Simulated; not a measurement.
Changing the reverse bias V_r: Schottky barrier with interface states (Cowley-Sze model), image lowering and contact resistance. Computed by a small Python program. Command: `OMP_NUM_THREADS=1 python calculate.py 3028621 3028622 out.jsonl pinning sweep`. One thread of a shared host (Intel(R) Xeon(R) Processor @ 2.30GHz), about 0.02 s of CPU time with the checks.

An n-type semiconductor under a metal. The barrier lies between the Schottky-Mott limit phi_M - chi and the Bardeen limit E_g - E_n, E_n being the neutrality level of the interface states; the space-charge term of the full Cowley-Sze expression is left out.

Inputs (values chosen for the exercise, with gap, mass and screening modelled on GaAs):
```
quantity                                       value         unit
gap E_g                                         1.45           eV
electron affinity chi                           3.98           eV
metal work function phi_M                       4.41           eV
neutrality level E_n above the valence band    0.445           eV
interface-state density D                      8e+12  cm^-2 eV^-1
dipole layer thickness delta                    0.16           nm
dipole layer constant eps_i                        1            -
dielectric constant eps_s                       12.9            -
electron mass m_e                              0.068          m_0
valleys M_c                                        1            -
donor density N                              8.2e+15        cm^-3
temperature T                                    300            K
```

Pinning factor from: interface states.

Constants: e = 1.602176634e-19 C; eps_0 = 8.8541878128e-12 F/m; k_B = 8.617333262e-05 eV/K; m_0 = 9.1093837015e-31 kg; k_B = 1.380649e-23 J/K; h = 6.62607015e-34 J s.

Method:
- S = 1/(1 + e^2 D delta/(eps_i eps_0)); for D per eV, e^2 D is the number e x D in SI units, with 1 cm^-2 = 1e4 m^-2.
- phi_B = S (phi_M - chi) + (1 - S)(E_g - E_n); the hole barrier is E_g - phi_B.
- N_c = 2 M_c (2 pi m_e k_B T/h^2)^(3/2); xi = E_c - E_F solves N = N_c F_1/2(-xi/k_B T) (bisection; full ionisation).
- F_1/2(eta) = (2/sqrt(pi)) int_0^infinity sqrt(x)/(1 + exp(x - eta)) dx, by the trapezoid rule in t = sqrt(x) with step 0.02 up to t = 12 (for eta < -12 by exp(eta) - exp(2 eta)/2^(3/2)).
- V_bi = phi_B - xi; W = sqrt(2 eps_s eps_0 (V_bi + V_r - k_B T/e)/(e N)); field at the metal E_m = e N W/(eps_s eps_0); image lowering sqrt(e E_m/(4 pi eps_s eps_0)).
- A* = 4 pi e m_e M_c k_B^2/h^3 (a simple valley count); J_s = A* T^2 exp(-phi/k_B T).
- J_0 uses phi_B; the reverse current uses phi_B less the image lowering, times 1 - exp(-V_r/k_B T).

One run for each value; columns: (1) reverse bias V_r (V); (2) depletion width W (nm); (3) image lowering (eV); (4) thermionic reverse current (A/cm^2); (5) field E_m (V/cm):
```
(1)     (2)      (3)       (4)        (5)
0.20    325  0.02044  0.001477  3.744e+04
0.41    377  0.02201  0.001571  4.341e+04
0.84    466  0.02446  0.001727  5.361e+04
1.70    606  0.02788  0.001971  6.966e+04
3.50    824  0.03254  0.002360  9.483e+04
7.20   1150  0.03843  0.002964  1.323e+05
15.00  1637  0.04584  0.003949  1.883e+05
30.00  2299  0.05434  0.005484  2.645e+05
```

Describe and explain the trends.

Over the rows, depletion width W (nm) rises from 325 to 2300 (exponent d ln y / d ln x 0.21 between the first rows and 0.49 between the last); image lowering (eV) rises from 0.0204 to 0.0543 (exponent d ln y / d ln x 0.10 between the first rows and 0.25 between the last); thermionic reverse current (A/cm^2) rises from 0.00148 to 0.00548 (exponent d ln y / d ln x 0.085 between the first rows and 0.47 between the last). At the high end the exponent of depletion width W is 0.49, close to 0.50: W goes as sqrt(V_bi + V_r). At the high end the exponent of image lowering is 0.25, close to 0.25: the lowering goes as (V_bi + V_r)^(1/4).
